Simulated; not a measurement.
# From equilibrium yield back to source per H2 in the feed y_s

Model: gas equilibrium in the Si-H-Cl system over solid silicon: deposition, etching and selectivity. Computed by a small Python program. Command: `OMP_NUM_THREADS=1 python calculate.py 3030224 3030225 out.jsonl sicl inv`. One thread of a shared host (Intel(R) Xeon(R) Processor @ 2.30GHz), about 0.6 s of CPU time with the checks.

Ideal gas over pure silicon; species H2, HCl, SiCl4, SiHCl3, SiH2Cl2, SiCl2; Cl2 and SiH4 are negligible. Pressures in bar.

Inputs (values chosen for the exercise, modelled on the Si-H-Cl system):
```
quantity                    value  unit
temperature T                1230     K
pressure p                   0.03   bar
HCl per H2 in the feed y_h  0.023     -
start: log10 p(HCl)/bar        -3     -
largest number of steps        60     -
```

Silicon source: SiCl4.

dH of formation from Si, H2, Cl2 (kJ/mol): HCl -94.34, SiCl4 -662.2, SiHCl3 -496.1, SiH2Cl2 -324.6, SiCl2 -170.2

dS of formation (J/(mol K)): HCl 5.91, SiCl4 -127, SiHCl3 -105, SiH2Cl2 -93.5, SiCl2 35.6

Constants: R = 8.314462618 J/(mol K).

Method:
- Per H2: Cl = 4 y_s + y_h, H = 2 + y_h, Si = y_s. Cl/H is conserved; Si/Cl is not.
- K_i = exp[-(dH_i - T dS_i)/(R T)]. Eliminating Cl2 with HCl, a species SiH_a Cl_c has p = K_i K_HCl^(-c) p(HCl)^c p(H2)^((a - c)/2) =: Q_i p(HCl)^c p(H2)^((a - c)/2).
- Two unknowns: for a trial p(HCl), p(H2) follows from the sum of pressures = p; the residual is r = log10[(sum c p)/(2 p(H2) + sum a p)] - log10(Cl/H), the sums running over all species with c chlorine and a hydrogen atoms, HCl included.
- Newton steps in log10 p(HCl) with a backward difference of 1e-6; where no p(H2) fits (a dash) the trial is lowered by 0.5 and later steps stay below it, by halving; the larger root for p(H2) is taken; stop at |r| < 1e-10.
- (Si/Cl) in equilibrium = sum of silicon species/(sum c p). Yield = 1 - (Si/Cl)eq/(Si/Cl)feed: positive for deposition, negative for etching. The feed is at the boundary when y_s/(Cl per H2) equals the equilibrium ratio.

Question. A run gave the result below. Find the source per H2 in the feed y_s, known to lie between 0.00089 and 0.0024.

equilibrium yield = -0.304977

Answer.

Each step takes the trial c = (a f_b - b f_a)/(f_b - f_a), f being the result less the target and a, b, c the logarithms of the listed values; c replaces end b, the old b replaces a if the sign of f changed, and otherwise f_a is halved.

Scan of the range:
```
source per H2 in the feed y_s  equilibrium yield
0.00089                                -0.988920
0.00105                                -0.761984
0.00124                                -0.570059
0.00146                                -0.411928
0.00172                                -0.279141
0.00203                                -0.167540
0.00240                                -0.074717
```

False position (Illinois rule, in the logarithm of the input) inside the bracket:
```
step       end a       end b       trial  equilibrium yield
1     0.00146000  0.00172000  0.00166602          -0.303125
2     0.00146000  0.00166602  0.00165867          -0.306516
3     0.00166602  0.00165867  0.00166200          -0.304975
4     0.00165867  0.00166200  0.00166200          -0.304977
5     0.00165867  0.00166200  0.00166200          -0.304977
6     0.00166200  0.00166200  0.00166200          -0.304977
```

Equilibrium yield rises at every point of a 13-point scan of the range (every second point is shown), so one value fits; it is bracketed by 0.00146 and 0.00172. Answer: source per H2 in the feed y_s = 0.001662.
